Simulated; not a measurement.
# Interstitial-substitutional diffusion of a fast metal impurity in a wafer (kick-out and dissociative mechanisms), step by step

A worked calculation. Computed by a small Python program that keeps every step. Command: `OMP_NUM_THREADS=1 python calculate.py 3017007 3017008 out.jsonl kickout walk`. One thread of a shared host (Intel(R) Xeon(R) Processor @ 2.30GHz), about 0.4 s of CPU time with the checks. Intermediate numbers are printed to about 6 digits and carried at full precision; extremes and crossings named in words are read from the listed rows.

The metal moves as an interstitial A_i and dissolves on lattice sites either by kicking out a self-interstitial (A_i = A_s + I) or by filling a vacancy (A_i + V = A_s). With A_i at its solubility, local equilibrium and c = C_s/C_s*, self-interstitials and vacancies obey C_I/C_I* = 1/c and C_V/C_V* = c.

Inputs (values chosen for the exercise, loosely like those of gold in silicon):

| quantity | value | unit |
|---|---|---|
| prefactor of D_i C_i* | 2.5e+21 | 1/(cm s) |
| energy of D_i C_i* | 2.95 | eV |
| prefactor of D_I C_I* | 1.8e+26 | 1/(cm s) |
| energy of D_I C_I* | 4.91 | eV |
| prefactor of D_V C_V* | 5.3e+22 | 1/(cm s) |
| energy of D_V C_V* | 4.17 | eV |
| prefactor of the solubility C_s* | 7.3e+22 | 1/cm^3 |
| energy of C_s* | 1.74 | eV |
| temperature T | 1025 | C |
| wafer thickness d | 300 | um |
| time t | 1800 | s |

Constants: k_B = 8.617333262e-05 eV/K.

## Effective diffusivities

Each transport product and the solubility is prefactor x exp(-energy/(k_B T)). D_A = D_i C_i*/C_s*, D_K = D_I C_I*/C_s*, D_F = D_V C_V*/C_s*. Temperatures in kelvin are T(C) + 273.15.

solubility C_s* = 1.28280e+16 1/cm^3

D_A = 6.87166e-07 cm^2/s

D_K = 1.21655e-09 cm^2/s

D_F = 2.67313e-10 cm^2/s

D_A is 460 times D_K + D_F: in a crystal free of sinks, and as long as D_K/c stays well below D_A, the removal of self-interstitials or the supply of vacancies limits its uptake.

## Diffusivity against concentration

In defect-free silicon dc/dt = d/dx [(D_K/c^2 + D_F) dc/dx], c = 1 at both faces. D_K = D_I C_I*/C_s* and D_F = D_V C_V*/C_s*. The two terms are equal at c* = sqrt(D_K/D_F). Take c = 1, 0.5, 0.2, 0.1, 0.03 and 0.01.

c* = 2.13332

Effective diffusivity (cm^2/s):

| c | kick-out term | total |
|---|---|---|
| 1.00 | 1.21655e-09 | 1.48386e-09 |
| 0.50 | 4.86621e-09 | 5.13352e-09 |
| 0.20 | 3.04138e-08 | 3.06811e-08 |
| 0.10 | 1.21655e-07 | 1.21923e-07 |
| 0.03 | 1.35172e-06 | 1.35199e-06 |
| 0.01 | 1.21655e-05 | 1.21658e-05 |

c* exceeds 1, so kick-out leads at every c reached in in-diffusion. As c falls towards D_K/D_A = 0.0018 the supply of A_i no longer keeps up, and the kick-out term levels off as D_K/(c + D_K/D_A)^2.

## Closed forms

Pure kick-out: the centre rises as c_m = (2/d) sqrt(pi D_K t) while c_m is small. Pure dissociative or sink-rich cases give erfc profiles with depth 2 sqrt(D_F t) or 2 sqrt(D_A t). The short time that the interstitial metal needs to fill the wafer is neglected.

centre value c_m, closed form = 0.174858

depth 2 sqrt(D_F t) = 13.8732 um

depth 2 sqrt(D_A t) = 703.391 um

Caution: the depth 2 sqrt(D_A t) exceeds half the wafer, so in a sink-rich wafer the profiles from the two faces overlap and a single erfc no longer holds.

## Profile at time t

Numerical solution on half the wafer: 70 cells graded towards the face (edges at (d/2)(j/70)^2.5), flux = -gradient of the potential u = -D_K/c + D_F c, start c = 1e-4, stiff integration with tolerance 1e-6; results hold three digits (further zeros are padding). Metal per area = 2 C_s* x integral of c over the half wafer.

Profile:

| depth (um) | c | erfc with D_F alone |
|---|---|---|
| 0.3 | 0.982 | 0.976 |
| 0.75 | 0.955 | 0.939 |
| 1.5 | 0.914 | 0.878 |
| 4.5 | 0.777 | 0.646 |
| 15 | 0.509 | 0.126 |
| 30 | 0.352 | 0.00223 |
| 60 | 0.238 | < 1e-7 |
| 100 | 0.188 | < 1e-7 |
| 140 | 0.173 | < 1e-7 |

centre value c, numerical = 0.172

metal dissolved per area = 1.09e+14 1/cm^2

c drops to 0.777 within 3 % of the half thickness and is 0.172 at the centre: a U-shaped profile, since D_K/c^2 is small at the faces and large inside. The closed form gives 0.175 at the centre.

Checks made by the program: numerical centre value without vacancies against the square-root law, at c_m = 0.03 (relative difference 3e-03).
